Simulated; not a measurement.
Inside a calculation. Model: carrier lifetime from Shockley-Read-Hall, radiative, Auger and surface recombination. Computed by a small Python program that keeps every step. Command: `OMP_NUM_THREADS=1 python calculate.py 3027220 3027221 out.jsonl lifetime walk`. One thread of a shared host (Intel(R) Xeon(R) Processor @ 2.30GHz), about 0.02 s of CPU time with the checks. Intermediate numbers are printed to about 6 digits and carried at full precision; extremes and crossings named in words are read from the listed rows.

Energies are counted from the top of the valence band. Boltzmann statistics, full ionisation, and equal excess densities of electrons and holes.

Inputs (values chosen for the exercise, with bands modelled on InP): gap E_g = 1.34 eV; electron mass m_e = 0.0796 m_0; valleys M_c = 1; hole mass m_h = 0.624 m_0; temperature T = 300 K; doping N = 9e+16 cm^-3; trap level E_t = 1.11 eV; trap density N_t = 6.5e+11 cm^-3; electron cross-section sigma_n = 1.6e-15 cm^2; hole cross-section sigma_p = 1.7e-14 cm^2; radiative coefficient B = 1.3e-10 cm^3/s; Auger coefficient C_n = 2.5e-30 cm^6/s; Auger coefficient C_p = 6.1e-31 cm^6/s; excess density dn = 9.1e+14 cm^-3; generation rate G = 4.1e+22 cm^-3 s^-1; diffusion coefficient D = 9.1 cm^2/s; surface velocity S = 5400 cm/s; thickness W = 180 micrometre.

Doping: p-type. Surface term: two equal surfaces.

Constants: m_0 = 9.1093837015e-31 kg; k_B = 1.380649e-23 J/K; h = 6.62607015e-34 J s; k_B = 8.617333262e-05 eV/K.

## Equilibrium densities

N_c = 2 M_c (2 pi m_e k_B T/h^2)^(3/2) and N_v = 2 (2 pi m_h k_B T/h^2)^(3/2), masses in units of m_0. n_i = sqrt(N_c N_v) exp(-E_g/2 k_B T); majority density N/2 + sqrt(N^2/4 + n_i^2), minority density n_i^2 over it.

N_c = 5.63562e+17 cm^-3

N_v = 1.23694e+19 cm^-3

n_i = 1.46602e+07 cm^-3

n_0 = 0.00238802 cm^-3

p_0 = 9.00e+16 cm^-3

## Capture times and SRH densities

v = sqrt(3 k_B T/m) with m_e or m_h; tau_n0 = 1/(sigma_n v_n N_t), tau_p0 = 1/(sigma_p v_p N_t); n1 = N_c exp(-(E_g - E_t)/k_B T), p1 = N_v exp(-E_t/k_B T).

v_n = 4.13963e+07 cm/s

v_p = 1.47852e+07 cm/s

tau_n0 = 2.32276e-05 s

tau_p0 = 6.12085e-06 s

n1 = 7.71102e+13 cm^-3

p1 = 2.78721 cm^-3

n1 and p1 are both far below the doping: the level acts as a deep recombination centre.

## Surface lifetime

The slowest diffusion mode has x tan x = S W/(2 D) with 0 < x < pi/2 (bisection), and tau_s = W^2/(4 x^2 D). The common approximation is W/(2 S) + W^2/(pi^2 D).

x = 1.32722

tau_s = 5.05311e-06 s

approximate tau_s = 5.27415e-06 s

The approximation is off by 4.4 %. Surface and diffusion both limit. Caution: the layer is thicker than two bulk diffusion lengths: adding 1/tau_s describes the late decay, and understates the surface loss in a steady state.

## Lifetimes at the given injection

With n = n_0 + dn, p = p_0 + dn and U/dn = 1/tau: (n p - n_i^2)/dn = n_0 + p_0 + dn = s; 1/tau_SRH = s/[tau_p0 (n + n1) + tau_n0 (p + p1)]; 1/tau_rad = B s; 1/tau_Aug = (C_n n + C_p p) s; the rates add, with 1/tau_s. Radiative efficiency = tau_eff/tau_rad; effective diffusion length = sqrt(D tau_eff).

tau_SRH at dn = 2.32941e-05 s

tau_rad at dn = 8.46145e-08 s

tau_Aug at dn = 1.90540e-04 s

effective lifetime at dn = 8.28887e-08 s

radiative efficiency at dn = 0.979603

effective diffusion length at dn = 8.68497 micrometre

Radiative recombination carries 98 % of the rate; dn/N = 0.010 is low injection.

## Steady state under generation

dn solves dn/tau_eff(dn) = G (60 bisections in ln dn between 1e-2 and 1e22 cm^-3); the splitting of the quasi-Fermi levels is k_B T ln(n p/n_i^2).

steady excess density = 3.31253e+15 cm^-3

lifetime in the steady state = 8.07934e-08 s

quasi-Fermi splitting under G = 1.08087 eV

The splitting, an upper bound for e V_oc, is 81 % of the gap.

## Lifetime against injection

Rows stop below half the smaller effective density of states.

Lifetimes (s):
```
dn (cm^-3)          SRH    radiative        Auger    effective  radiative efficiency  fastest channel
1.00e+10    2.32329e-05  8.54701e-08  2.02388e-04  8.37109e-08              0.979417        radiative
1.00e+11    2.32329e-05  8.54700e-08  2.02387e-04  8.37108e-08              0.979417        radiative
1.00e+12    2.32329e-05  8.54691e-08  2.02374e-04  8.37099e-08              0.979417        radiative
1.00e+13    2.32335e-05  8.54606e-08  2.02251e-04  8.37017e-08              0.979419        radiative
1.00e+14    2.32397e-05  8.53752e-08  2.01025e-04  8.36197e-08              0.979438        radiative
1.00e+15    2.33001e-05  8.45309e-08  1.89433e-04  8.28082e-08              0.979621        radiative
1.00e+16    2.38444e-05  7.69231e-08  1.16279e-04  7.54806e-08              0.981248        radiative
1.00e+17    2.64516e-05  4.04858e-08  1.43841e-05  3.99916e-08              0.987794        radiative
```

tau_SRH goes from 2.32e-5 s at low injection (the minority capture time, 2.32e-5 s) to 2.65e-5 s in the last row; at high injection it tends to tau_n0 + tau_p0 = 2.93e-5 s. Ruling channel by row: radiative from 1e10 cm^-3.

## Where in the gap a trap does harm

Low injection: tau = [tau_p0 (n_0 + n1) + tau_n0 (p_0 + p1)]/(n_0 + p_0). Depleted region (n = p = 0): generation lifetime tau_g = (tau_p0 n1 + tau_n0 p1)/n_i. n1 = N_c exp(-(E_g - E_t)/k_B T), p1 = N_v exp(-E_t/k_B T).

The same trap at other energies:
```
E_t (eV)  SRH lifetime (s)  generation lifetime (s)
0.080          1.67828e-04              8.87712e+05
0.201          2.45687e-05              8.23307e+03
0.335          2.32351e-05              4.61807e+01
0.469          2.32277e-05              2.59036e-01
0.603          2.32276e-05              1.45308e-03
0.670          2.32276e-05              1.10126e-04
0.737          2.32276e-05              2.55945e-05
0.871          2.32276e-05              3.11004e-03
1.005          2.32277e-05              5.54447e-01
1.139          2.32437e-05              9.88465e+01
1.260          2.49637e-05              1.06579e+04
```

The SRH lifetime (other channels left aside) stays within 10 % of its least value, among these rows, from E_t = 0.201 to 1.26 eV. The generation lifetime has a sharp minimum, among these rows at 0.737 eV and exactly at 0.727 eV, where tau_p0 n1 = tau_n0 p1, since generation needs two thermal jumps and the larger one rules.

Checks made by the program: n1 p1 = n_i^2 (relative difference below 1e-10); x tan x at the root (relative difference 2e-10).
